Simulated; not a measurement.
Image-sensor pixel with a pinned photodiode, signal and noise: two steps of the calculation.

A buried n layer between a heavily doped p+ surface layer and a p layer is emptied into a floating diffusion, read through a source follower with correlated double sampling (reset noise cancelled). One-dimensional abrupt junctions; no blooming, lag or crosstalk.

Inputs (values chosen for the exercise); material values close to those of silicon: temperature T = 333 K; band gap Eg = 1.12 eV; relative permittivity of the semiconductor eps_r = 11.7; conduction-band density of states at T Nc = 3.26e19 cm^-3; valence-band density of states at T Nv = 3.09e19 cm^-3; photodiode area A = 0.46 um^2; doping of the buried n layer Nn = 6.8e16 cm^-3; thickness of that layer a = 280 nm; doping of the p layer below Np = 2.5e15 cm^-3; built-in voltage Vb = 0.8 V; absorption coefficient (light near 450 nm) al = 2.59 1/um; optical loss before the silicon Rf = 0.21; dead layer x1 = 0.13 um; depth of collection x2 = 2.5 um; generation lifetime tg = 0.038 s; depleted depth Wd = 0.5 um; diffusion dark flux per ni^2 Jd = 2.1e6 x 1e-20 cm^4/s.

Constants: q = 1.602176634e-19 C, kB = 1.380649e-23 J/K, Vt = kB T/q, eps0 = 8.8541878128e-14 F/cm where lengths are in cm. Results are converted to the units shown.

Problem 1. Pinning voltage and diode capacity. With k = 1 + Nn/Np, the two depletion regions meet at depth x = a sqrt(k)/(1 + sqrt(k)) from the p+ side; pinning voltage Vp = q Nn x^2/(2 eps0 eps_r) - Vb. Electrons in the diode at zero bias: Nn A [a - x0 (1 + 1/sqrt(k))], x0 = sqrt(2 eps0 eps_r Vb/(q Nn)).

Wanted: k; x; Vp; diode capacity.

Solution 1.

k = 28.20
x = 235.6 nm
Vp = 2.120 V
diode capacity = 4174 electrons

Problem 2. Quantum efficiency and dark current. QE = (1 - Rf)[exp(-al x1) - exp(-al x2)]. ni = sqrt(Nc Nv) exp(-Eg/(2 Vt)), Eg in volts; dark rates ni Wd A/tg (generation) and Jd ni^2 A (diffusion).

Find: QE; ni; generation rate; diffusion rate.

Solution 2.

QE = 0.56294
ni = 1.0624e11 cm^-3
generation rate = 0.64303 electrons/s
diffusion rate = 1.0903 electrons/s

Of the light that enters, 29 % is lost in the dead layer and 0.15 % passes the collecting depth.

A small program, about 0.01 s, one thread, Intel Xeon 2.30GHz (shared host): `OMP_NUM_THREADS=1 python calculate.py 2630034 2630035 out.jsonl`
